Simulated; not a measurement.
Gas equilibrium in the Si-H-Cl system over solid silicon: deposition, etching and selectivity: one step, computed by a small program.

Ideal gas over pure silicon; species H2, HCl, SiCl4, SiHCl3, SiH2Cl2, SiCl2; Cl2 and SiH4 are negligible. Pressures in bar.

Question. Equilibrium constants. K_i = exp[-(dH_i - T dS_i)/(R T)]. Eliminating Cl2 with HCl, a species SiH_a Cl_c has p = K_i K_HCl^(-c) p(HCl)^c p(H2)^((a - c)/2) =: Q_i p(HCl)^c p(H2)^((a - c)/2).

Inputs (values chosen for the exercise, modelled on the Si-H-Cl system): temperature T = 1360 K.

Silicon source: SiHCl3.

dH of formation from Si, H2, Cl2 (kJ/mol): HCl -94.19, SiCl4 -658.9, SiHCl3 -497.6, SiH2Cl2 -326, SiCl2 -170.6

dS of formation (J/(mol K)): HCl 6.05, SiCl4 -129, SiHCl3 -104, SiH2Cl2 -91.5, SiCl2 36.3

Constants: R = 8.314462618 J/(mol K).

Give: log10 K_i; log10 Q_i.

Answer.

log10 K_i: HCl 3.93, SiCl4 18.57, SiHCl3 13.68, SiH2Cl2 7.74, SiCl2 8.45

log10 Q_i: SiCl4 2.834, SiHCl3 1.878, SiH2Cl2 -0.126, SiCl2 0.581

Run time: the run behind this needed 0.17 s on one thread of Intel Xeon at 2.3 GHz. The host was shared with other jobs, which can slow a run.
